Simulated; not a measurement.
# Changing the reverse bias V_R

Model: band-to-band tunnelling and avalanche in a reverse-biased abrupt junction. Computed by a small Python program. Command: `OMP_NUM_THREADS=1 python calculate.py 3030447 3030448 out.jsonl zener sweep`. One thread of a shared host (Intel(R) Xeon(R) Processor @ 2.30GHz), about 0.03 s of CPU time with the checks.

Direct Kane tunnelling in the local field (for indirect gaps the mass is an effective fit) and one ionisation coefficient for both carriers. N is the doping of the light side, or N_A N_D/(N_A + N_D) for the symmetric junction; the built-in voltage is taken as E_g/e.

Inputs (values chosen for the exercise, modelled on SiGe):

| quantity | value | unit |
|---|---|---|
| band gap at 300 K, E_g | 0.916 | eV |
| gap narrowing with temperature, -dE_g/dT | 0.28 | meV/K |
| reduced tunnelling mass m_r | 0.12 | m_0 |
| permittivity eps | 13.5 | - |
| ionisation prefactor a | 2.9e+06 | 1/cm |
| ionisation field at 300 K, b | 1.47e+06 | V/cm |
| relative rise of b with temperature | 7.8 | 1e-4/K |
| effective doping N | 1.7e+17 | 1/cm^3 |
| temperature T | 250 | K |

Junction: symmetric.

Constants: eps_0 = 8.8541878128e-12 F/m; e = 1.602176634e-19 C; m_0 = 9.1093837015e-31 kg; hbar = 1.054571817e-34 J s.

Method:
- E_g(T) = E_g - (T - 300 K)(-dE_g/dT); b(T) = b [1 + (rise)(T - 300 K)]; w = sqrt(2 eps eps_0 (V_R + E_g/e)/(e N)); F_m = 2 (V_R + E_g/e)/w; the field falls linearly from F_m to 0 on both sides.
- Kane: G(F) = A F^2 exp(-B/F), A = e^2 sqrt(m_r)/(18 pi hbar^2 sqrt(E_g)), B = pi sqrt(m_r) E_g^(3/2)/(2 e hbar), SI units; J = e int G dx x V_R/(V_R + E_g/e), the last factor making J vanish at zero bias; int G dx = (w/F_m) int_0^F_m G dF by 64 Gauss-Legendre points.
- Avalanche: I = (w/F_m) int_0^F_m a exp(-b/F) dF by 64 Gauss-Legendre points, M = 1/(1 - I), breakdown at I = 1.

One run for each value:

| reverse bias V_R (V) | tunnel current density (A/cm^2) | peak field F_m (MV/cm) | B/F_m | ionisation integral I |
|---|---|---|---|---|
| 0.091 | 6.519e-32 | 0.2157 | 81.96 | 0.0047 |
| 0.130 | 4.425e-31 | 0.2198 | 80.44 | 0.0055 |
| 0.180 | 4.006e-30 | 0.2249 | 78.60 | 0.0066 |
| 0.260 | 9.105e-29 | 0.2329 | 75.92 | 0.0088 |
| 0.370 | 3.764e-27 | 0.2434 | 72.63 | 0.0123 |
| 0.520 | 2.791e-25 | 0.2571 | 68.77 | 0.0185 |
| 0.730 | 4.011e-23 | 0.2750 | 64.28 | 0.0298 |
| 1.000 | 6.755e-21 | 0.2966 | 59.61 | 0.0494 |
| 1.500 | 8.302e-18 | 0.3328 | 53.13 | 0.1015 |

Describe and explain the trends.

Over the rows, tunnel current density (A/cm^2) rises from 6.52e-32 to 8.30e-18 (exponent d ln y / d ln x 5.4 between the first rows and 18 between the last); peak field F_m (MV/cm) rises from 0.216 to 0.333 (exponent d ln y / d ln x 0.053 between the first rows and 0.28 between the last); B/F_m falls from 82.0 to 53.1 (exponent d ln y / d ln x -0.053 between the first rows and -0.28 between the last). Between the last rows ln(J) against 1/F_m has the slope -19.4 MV/cm, to be set beside -B = -17.7; the prefactors make up the rest.

Caution (rows 0.0910, 0.130, 0.180, 0.260, 0.370, 0.520, 0.730): V_R is below E_g/e, so the field drops by more than a quarter along the tunnelling path and the local Kane formula overestimates the current.

Extremes, crossings and ranges named in words are read from the listed rows.
